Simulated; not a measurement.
Worked calculation: MOS capacitor with interface traps: C-V stretch-out, conductance peak and subthreshold swing. Computed by a small Python program that keeps every step. Command: `OMP_NUM_THREADS=1 python calculate.py 3003535 3003536 out.jsonl mostraps walk`. One thread of a shared host (Intel(R) Xeon(R) Processor @ 2.30GHz), about 0.01 s of CPU time with the checks. Intermediate numbers are printed to about 6 digits and carried at full precision; extremes and crossings named in words are read from the listed rows.

Energies at the interface are counted from the valence band. psi > 0 means bending towards depletion, so the surface potential is +psi. Boltzmann statistics, full ionisation, no quantum confinement. Traps are neutral when filled up to E_n, with a sharp (zero-temperature) occupation.

Inputs (values chosen for the exercise, modelled on InP, with an insulator like SiO2):
```
quantity,value,unit
gap E_g,1.37,eV
electron mass m_e,0.0815,m_0
valleys M_c,1,-
hole mass m_h,0.583,m_0
dielectric constant eps_s,12.3,-
doping N,1.6e+15,cm^-3
insulator constant eps_ox,4,-
insulator thickness t_ox,17,nm
work-function difference phi_ms,0.056,V
fixed charge N_f,1.4e+12,cm^-2
trap density D_0,4.8e+12,cm^-2 eV^-1
neutrality level E_n,0.469,eV
capture cross-section sigma,2e-15,cm^2
band bending towards depletion psi,0.35,V
temperature T,300,K
```

Substrate: p-type. Trap spectrum: flat.

Constants: m_0 = 9.1093837015e-31 kg; k_B = 1.380649e-23 J/K; h = 6.62607015e-34 J s; k_B = 8.617333262e-05 eV/K; eps_0 = 8.8541878128e-12 F/m; e = 1.602176634e-19 C.

## Substrate and insulator

N_c = 2 M_c (2 pi m_e k_B T/h^2)^(3/2) and N_v = 2 (2 pi m_h k_B T/h^2)^(3/2), masses in units of m_0. n_i = sqrt(N_c N_v) exp(-E_g/2 k_B T); E_F = k_B T ln(N_v/N); phi_B = (k_B T/e) ln(N/n_i); L_D = sqrt(eps_s eps_0 k_B T/(e^2 N)); C_ox = eps_ox eps_0/t_ox.

k_B T = 0.0258520 eV

n_i = 7.93776e+06 cm^-3

bulk E_F = 0.228817 eV

phi_B = 0.494333 V

Debye length L_D = 104.799 nm

C_ox = 0.208334 microF/cm^2

effective density of states of the majority band = 1.11706e+19 cm^-3

## Charges at the given band bending

With u = psi/k_B T and r = (n_i/N)^2: F = sqrt(exp(-u) + u - 1 + r (exp(u) - u - 1)); Q_s = -sign(u) sqrt(2) eps_s eps_0 (k_B T/e) F/L_D; C_s = (eps_s eps_0/(sqrt(2) L_D)) |1 - exp(-u) + r (exp(u) - 1)|/F; at high frequency, below strong inversion, the terms in r are dropped. D(E) = D_0. E_F at the interface is E_s = E_F + psi; Q_it = -e int from E_n to E_s of D(E) dE; C_it = e D(E_s) (per volt); V_G = phi_ms + psi - (Q_s + Q_it + e N_f)/C_ox.

E_s = 0.578817 eV

Q_s = -0.0134533 microC/cm^2

C_s = 0.0207518 microF/cm^2

C_s at high frequency = 0.0207518 microF/cm^2

D(E_s) = 4.80e+12 cm^-2 eV^-1

Q_it = -0.0844541 microC/cm^2

C_it = 0.769045 microF/cm^2

gate voltage V_G = -0.200706 V

The traps hold negative charge because E_s lies above E_n.

## Capacitances, high-low extraction and swing

C_LF = [1/C_ox + 1/(C_s + C_it)]^-1; C_HF = [1/C_ox + 1/C_s(HF)]^-1; high-low estimate D = [(1/C_LF - 1/C_ox)^-1 - (1/C_HF - 1/C_ox)^-1]/e; stretch-out |dV_G/d psi| = 1 + (C_s + C_it)/C_ox; swing factor at this bending (the subthreshold swing when psi lies between phi_B and 2 phi_B) S = ln(10) (k_B T/e)(1 + (C_s(HF) + C_it)/C_ox).

C_LF = 0.164850 microF/cm^2

C_HF = 0.0188720 microF/cm^2

high-low estimate of D = 4.80e+12 cm^-2 eV^-1

stretch-out = 4.79101

swing factor S = 285.192 mV/decade

The traps add 219.74 mV/decade to the swing, whose thermal limit is 59.5; psi is below phi_B, so S is not yet the subthreshold swing of a transistor.

## Conductance peak

v = sqrt(3 k_B T/m) with the majority mass; surface density n_s = N exp(-psi/k_B T); tau = 1/(sigma v n_s); for a continuum of levels G_p/omega = C_it ln(1 + omega^2 tau^2)/(2 omega tau), which peaks at omega tau = 1.98, the frequency 1.98/(2 pi tau); potential fluctuations are left out.

v = 1.52962e+07 cm/s

n_s = 2.11047e+09 cm^-3

trap time constant = 0.0154884 s

peak frequency = 20.3460 Hz

peak of G_p/omega = 0.309441 microF/cm^2

The peak lies below 100 Hz: these traps are too slow for the usual window and need a higher temperature.

## The C-V curve with and without traps

C/C_ox = 1/(1 + C_ox/(C_s + C_it)) at low frequency; without traps C_it = Q_it = 0; the high-frequency column uses C_s(HF) alone.

Along the curve:
```
psi (V),E_s (eV),V_G (V),"V_G, no traps (V)",C_LF/C_ox,"C_LF/C_ox, no traps",C_HF/C_ox,D (cm^-2 eV^-1)
-0.0646,0.16422,-2.26403,-1.13896,0.834142,0.572259,0.572259,4.80e+12
0.0129,0.24172,-1.84081,-1.00182,0.804563,0.298409,0.298409,4.80e+12
0.1480,0.37682,-1.17329,-0.83301,0.793946,0.139177,0.139177,4.80e+12
0.2880,0.51682,-0.49808,-0.67459,0.791761,0.099716,0.099716,4.80e+12
0.4280,0.65682,0.17258,-0.52073,0.790831,0.082087,0.082087,4.80e+12
0.5680,0.79682,0.84096,-0.36915,0.790287,0.071513,0.071513,4.80e+12
0.7090,0.93782,1.51268,-0.21791,0.789917,0.064209,0.064208,4.80e+12
0.8490,1.07782,2.17864,-0.06875,0.789659,0.059075,0.058830,4.80e+12
0.9890,1.21782,2.84534,0.08116,0.791935,0.102958,0.054629,4.80e+12
```

The same range of bending takes 5.109 V with traps and 1.220 V without: a stretch-out of 318.8 %. The minimum of C_LF/C_ox among these rows rises from 0.059 to 0.790. Fixed charge shifts both curves rigidly by -1.077 V, while the shift from trap charge changes sign where E_s passes E_n. Caution: with a gap of more than 50 k_B T deep traps and minority carriers reach equilibrium slowly or not at all, so this curve is a limit for very slow sweeps.

Checks made by the program: C_s against a finite difference of Q_s (relative difference 1e-10); C_it against a finite difference of Q_it (relative difference below 1e-10).
